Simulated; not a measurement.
Inside a calculation. Model: p-channel MOS with a buried SiGe layer: buried and surface channels.

Numbers from a small program (`OMP_NUM_THREADS=1 python calculate.py 2042122 2042123 out.jsonl`; about 0.02 s on one thread of a shared Intel Xeon 2.30GHz). Printed values are rounded.

Gate, insulator, undoped silicon cap (tc), undoped SiGe layer (tw), n-type body with full ionisation. One permittivity for all semiconductor layers. u is the upward band bending at the top of the SiGe layer, where the buried holes p2 sit as a sheet; the surface holes p1 sit at the insulator. Each sheet is one two-dimensional band: p = D Vt ln(1 + exp(eta)), D = m m0 q/(pi hbar^2). E0 = Eg - Vt ln(Nc/Nd) is the height of the Fermi level above the valence edge in the neutral body. Cox = eps0 eox/tox.

Parameters, values chosen for the exercise; band and dielectric values close to those of silicon:
- T = 300 K (temperature)
- Eg = 1.1 eV (band gap)
- eps_r = 11.7 (relative permittivity)
- Nc = 2.84e19 cm^-3 (conduction-band density of states at T)
- eox = 3.9 (relative permittivity of the gate insulator (close to silicon dioxide))
- tox = 2.8 nm (insulator thickness)
- Nd = 2.3e17 cm^-3 (donor density of the body below the channel)
- Vfb = 0.43 V (flat-band voltage)
- x = 0.39 (germanium fraction of the buried layer)
- kv = 0.71 eV (valence-band offset per unit of x)
- tc = 1.3 nm (silicon cap thickness)
- tw = 9.1 nm (thickness of the SiGe layer)
- m1 = 0.53 m0 (density-of-states mass of holes at the surface)
- m2 = 0.3 m0 (density-of-states mass of holes in the SiGe)
- u1 = 87 cm^2/(V s) (hole mobility at the surface)
- u2 = 170 cm^2/(V s) (hole mobility in the SiGe)
- Eq = 0.06 eV (quantisation energy, taken equal in both channels)
- Vg = -1.25 V (gate voltage)

Constants: q = 1.602176634e-19 C, kB = 1.380649e-23 J/K, hbar = 1.054571817e-34 J s, m0 = 9.1093837015e-31 kg, Vt = kB T/q, eps0 = 8.8541878128e-14 F/cm where lengths are in cm. Results are converted to the units shown.

Range of the model: Fixed quantisation energies and sheet charges are rough: real levels rise with the field, and thin caps let the two channels merge.

## Starting value

u = 0.77 V.

u at the start = 0.77 V

## Iteration 1: new u

Depletion below the SiGe: u - Vt = q Nd W^2/(2 eps0 eps_r) + q Nd W tw/(eps0 eps_r); N_dep = Nd W; eta2 = (u + kv x - Eq - E0)/Vt; us = u + q (N_dep + p2) tc/(eps0 eps_r); eta1 = (us - Eq - E0)/Vt; Vg = Vfb - us - q (N_dep + p1 + p2)/Cox. Newton step u(new) = u - (Vg(u) - Vg)/s, s = dVg/du by central differences over 1e-6 V.

W = 56.2204 nm
N_dep = 1.29307e12 cm^-2
p2 = 3.03844e12 cm^-2
us = 0.857088 V
p1 = 5.75895e9 cm^-2
Vg(u) = -0.990559 V
s = -12.6630
u after iteration 1 = 0.790488 V

## Iteration 2: new u

As before.

W = 57.0963 nm
N_dep = 1.31321e12 cm^-2
p2 = 4.82485e12 cm^-2
us = 0.913898 V
p1 = 5.16377e10 cm^-2
Vg(u) = -1.28803 V
s = -16.4742
u after iteration 2 = 0.788180 V

## Iteration 3: new u

As before.

W = 56.9982 nm
N_dep = 1.31096e12 cm^-2
p2 = 4.60312e12 cm^-2
us = 0.907087 V
p1 = 3.97183e10 cm^-2
Vg(u) = -1.25057 V
s = -15.9895
u after iteration 3 = 0.788144 V

## Course of the iteration

Stop when the step is below 1e-10 V, or after 40 iterations.

Course of the iteration:
```
iteration  u before the step (V)  step (V)
1                           0.77    0.0205
2                       0.790488  -2.31e-3
3                       0.788180  -3.54e-5
4                       0.788144  -7.95e-9
5                       0.788144   < 1e-14
```

Converged in 5 iterations.

## Hole sheets and mean mobility

converged u = 0.788144 V

Depletion below the SiGe: u - Vt = q Nd W^2/(2 eps0 eps_r) + q Nd W tw/(eps0 eps_r); N_dep = Nd W; eta2 = (u + kv x - Eq - E0)/Vt; us = u + q (N_dep + p2) tc/(eps0 eps_r); eta1 = (us - Eq - E0)/Vt; Vg = Vfb - us - q (N_dep + p1 + p2)/Cox. Share p2/(p1 + p2); mean mobility (u1 p1 + u2 p2)/(p1 + p2); field in the cap q (N_dep + p2)/(eps0 eps_r).

p2 = 4.59975e12 cm^-2
p1 = 3.95596e10 cm^-2
share in the SiGe = 99.1473 %
mean mobility = 169.292 cm^2/(V s)
field in the cap = 0.914140 MV/cm
drop across the cap = 0.118838 V

The drop across the cap is 0.429 of the offset kv x = 0.277 eV, so the surface is the shallower well for holes.
